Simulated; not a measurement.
Comparisons within one model: short-period [001] superlattice in sp3s* tight binding. A value that a table varies takes the place of the one given here.

Planes alternate anion, cation along [001], a/4 apart; at zero in-plane momentum s, pz, s* form one block. All levels of A are shifted so that its Ev (lower root of [[Epa, Vxx], [Vxx, Epc]]) is 0, and those of B so that its Ev is -dEv. A monolayer is an anion plane and the cation plane above it; an anion between unlike cations takes the mean of the two anion levels; each bond takes the couplings of its cation. Block from an anion to the cation above: U with Vss/2 (s,s), Vsapc/2 (s,z), -Vscpa/2 (z,s), Vxx/2 (z,z), Vxapc/2 (s*,z), -Vpaxc/2 (z,s*); to the cation below: the same with the s-z and s*-z signs reversed. The cell of n + m monolayers is closed with the phase exp(2 pi i q). No spin-orbit coupling. In this block 2 (n + m) levels are filled.

For the two lowest empty levels at q = 0: energy, share of the cation weight on A, and Gamma character, the share of the cation amplitudes with Fourier index |j|/(n + m) < 1/4 along the stack (near 1: Gamma-like, near 0: folded from X).

Parameters, chosen for this exercise (A near a published set for InAs, B for GaAs; the strain from their mismatch of about 7 % is left out; not measured data): pA = (-9.513, 0.911, -2.723, 3.729, 7.428, 6.735, -5.595, 1.836, 4.471, 3.027, 5.442, 3.377, 3.906) eV (order Esa, Epa, Esc, Epc, Exa, Exc, Vss, Vxx, Vxy, Vsapc, Vscpa, Vxapc, Vpaxc); pB = (-8.32, 1.042, -2.654, 3.664, 8.57, 6.745, -6.445, 1.952, 5.084, 4.475, 5.789, 4.853, 4.814) eV (the same for B); dEv = 0.27 eV (valence offset: Ev(B) lies this far below Ev(A)); a = 6.059 angstrom (lattice constant, taken common; strain is left out); nw = 16 (monolayers of A); n2 = 12 (monolayers of A); m2 = 6 (monolayers of B).

## Equal layers of growing thickness

n = m.

Lowest empty levels:

| n = m | layer (angstrom) | E1 (eV) | on A | Gamma | E2 (eV) | on A | Gamma |
|---|---|---|---|---|---|---|---|
| 2 | 6.1 | 0.8072 | 0.60 | 0.98 | 1.9050 | 0.25 | 0.00 |
| 3 | 9.1 | 0.7961 | 0.63 | 1.00 | 1.8537 | 0.12 | 0.01 |
| 4 | 12.1 | 0.7810 | 0.66 | 1.00 | 1.8210 | 0.06 | 0.00 |
| 6 | 18.2 | 0.7438 | 0.73 | 1.00 | 1.5472 | 0.72 | 0.99 |
| 8 | 24.2 | 0.7031 | 0.80 | 1.00 | 1.3056 | 0.75 | 0.99 |
| 10 | 30.3 | 0.6647 | 0.85 | 1.00 | 1.1475 | 0.78 | 1.00 |
| 12 | 36.4 | 0.6311 | 0.89 | 1.00 | 1.0359 | 0.81 | 1.00 |
| 14 | 42.4 | 0.6030 | 0.91 | 1.00 | 0.9525 | 0.84 | 1.00 |
| 18 | 54.5 | 0.5603 | 0.94 | 1.00 | 0.8348 | 0.88 | 1.00 |

What can be read from the table?

The lowest level is Gamma-like on all rows: the X levels of both layers lie too high to be reached. At n = 18 the lowest level lies 0.139 eV above the lowest bulk edge of the two crystals, with 94 % of its cation weight on A.

## Miniband width against barrier thickness

nw monolayers of A and m of B; lowest empty level at q = 0 and q = 1/2. The decay constant is ln(width(4)/width(6)) over two monolayers, each a/2 thick.

Lowest miniband:

| m | E(q = 0) (eV) | E(q = 1/2) (eV) | width (meV) | Gamma character |
|---|---|---|---|---|
| 1 | 0.4615 | 0.6848 | 223.264 | 1.00 |
| 2 | 0.4918 | 0.6615 | 169.736 | 1.00 |
| 3 | 0.5146 | 0.6428 | 128.143 | 1.00 |
| 4 | 0.5315 | 0.6281 | 96.563 | 1.00 |
| 5 | 0.5441 | 0.6168 | 72.675 | 1.00 |
| 6 | 0.5534 | 0.6081 | 54.664 | 1.00 |
| 8 | 0.5656 | 0.5965 | 30.907 | 1.00 |

decay constant = 0.0939 1/angstrom

What does this show, and why?

The width falls from 223.3 to 30.91 meV, as exp(-kappa d) with kappa = 0.094 1/angstrom, which stands for the decay constant of the barrier at this energy: each monolayer costs a factor 1.33. The level at q = 0 rises by 104 meV towards that of a single well.

## What each change does

A cell with n = n2 and m = m2. Each row changes one parameter from the base and keeps the others.

Results:

| case | E1 (eV) | A share 1 | Gamma 1 | E2 (eV) | A share 2 | Gamma 2 |
|---|---|---|---|---|---|---|
| base | 0.5992 | 0.88 | 1.00 | 1.0862 | 0.88 | 1.00 |
| n2 = 14 | 0.5736 | 0.90 | 1.00 | 0.9986 | 0.90 | 1.00 |
| m2 = 8 | 0.6161 | 0.88 | 1.00 | 1.0603 | 0.85 | 1.00 |
| dEv = 0.37 eV | 0.5845 | 0.87 | 1.00 | 1.0693 | 0.87 | 1.00 |

What does this show?

The largest shifts from the base row, up to three for each result and ties (the steps differ in size, so this ranks the rows, not the parameters). E1 (eV): n2 -0.0257, m2 +0.0169, dEv -0.0147. A share 1: n2 +0.02, dEv -0.01; unchanged at the printed digits by m2. Gamma 1: unchanged at the printed digits by n2, m2 and dEv. E2 (eV): n2 -0.0876, m2 -0.0259, dEv -0.0169. A share 2: m2 -0.03, n2 +0.02, dEv -0.01. Gamma 2: unchanged at the printed digits by n2, m2 and dEv.

Computed by a small Python program: `OMP_NUM_THREADS=1 python calculate.py 1450482 1450483 out.jsonl` (the numbers bound the seed that draws the inputs); one thread of a shared host (Intel(R) Xeon(R) Processor @ 2.30GHz), about 0.7 s for the whole set of steps.
